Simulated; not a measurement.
## Interface traps by the conductance method, one level: sensitivity to the trap density

MOS capacitor on an n-type substrate; psi is the band bending, negative in depletion; only majority carriers are counted. The traps exchange electrons with the conduction band; their admittance lies in parallel with Cd, and that pair in series with Cox and Rs. w = 2 pi f.

At the peak frequency, f = 3433.0 Hz. Cox = 3.9 eps0/EOT, LD = sqrt(eps0 eps_r Vt/(q Nd)), u = psi/Vt, Cd = (eps0 eps_r/(sqrt(2) LD)) |exp(u) - 1|/sqrt(exp(u) - u - 1); ns = Nd exp(u); tau = ft/(sn vth ns), Cit = q Nt ft (1 - ft)/Vt. With x = w tau: Gp/w = Cit x/(1 + x^2), Cp = Cd + Cit/(1 + x^2). Z = Rs + 1/(i w Cox) + 1/(Gp + i w Cp); the bridge reads 1/Z = Gm + i w Cm. Ignoring Rs: Gp/w = w Cox^2 Gm/[Gm^2 + w^2 (Cox - Cm)^2].

Inputs (values chosen for the exercise); band and dielectric values close to those of In0.53Ga0.47As:
- T = 200 K (temperature)
- eps_r = 13.8 (relative permittivity)
- Nd = 1.2e16 cm^-3 (donor density)
- EOT = 4.5 nm (equivalent oxide thickness)
- ps = -0.174 V (band bending psi)
- sn = 1.8e-16 cm^2 (capture cross-section for electrons)
- vth = 4.6e7 cm/s (thermal velocity)
- Rs = 0 ohm cm^2 (series resistance times area)
- ft = 0.19 (occupation of the level at this bias)

Constants: q = 1.602176634e-19 C, kB = 1.380649e-23 J/K, Vt = kB T/q, eps0 = 8.8541878128e-14 F/cm where lengths are in cm. Results are converted to the units shown.

Result of one run:
```
Nt (cm^-2),Cit/Cox,Gp/w (nF/cm^2),Cm (nF/cm^2),Gm/w (nF/cm^2)
3e10,0.055933,21.460,95.092,16.481
```

What becomes of these results when the density of the level Nt is changed from 3e10 to 8.8e11 cm^-2, all else the same?

Result of the changed run:
```
Nt (cm^-2),Cit/Cox,Gp/w (nF/cm^2),Cm (nF/cm^2),Gm/w (nF/cm^2)
8.8e11,1.6407,629.50,430.99,142.74
```

The whole series:
```
Nt (cm^-2),Cit/Cox,Gp/w (nF/cm^2),Cm (nF/cm^2),Gm/w (nF/cm^2)
1e9,0.0018644,0.71535,78.361,0.57671
2.4e9,0.0044746,1.7168,79.169,1.3809
5.5e9,0.010254,3.9344,80.960,3.1481
1.3e10,0.024238,9.2995,85.291,7.3480
3e10,0.055933,21.460,95.092,16.481
7e10,0.13051,50.074,117.97,35.971
1.6e11,0.29831,114.46,167.66,70.880
3.8e11,0.70848,271.83,273.11,119.35
8.8e11,1.6407,629.50,430.99,142.74
```

Gp/w is proportional to Nt, while the reading Gm/w rises from 0.577 to 143 nF/cm^2, as Nt^(1.00) between the first two rows and Nt^(0.21) between the last two.

Range of the model: In a narrow-gap semiconductor minority carriers respond as well once the bending nears the inversion point; they are left out.

A small program, `OMP_NUM_THREADS=1 python calculate.py 2030132 2030133 out.jsonl`; Intel Xeon 2.30GHz, shared host, one thread, about 0.01 s.
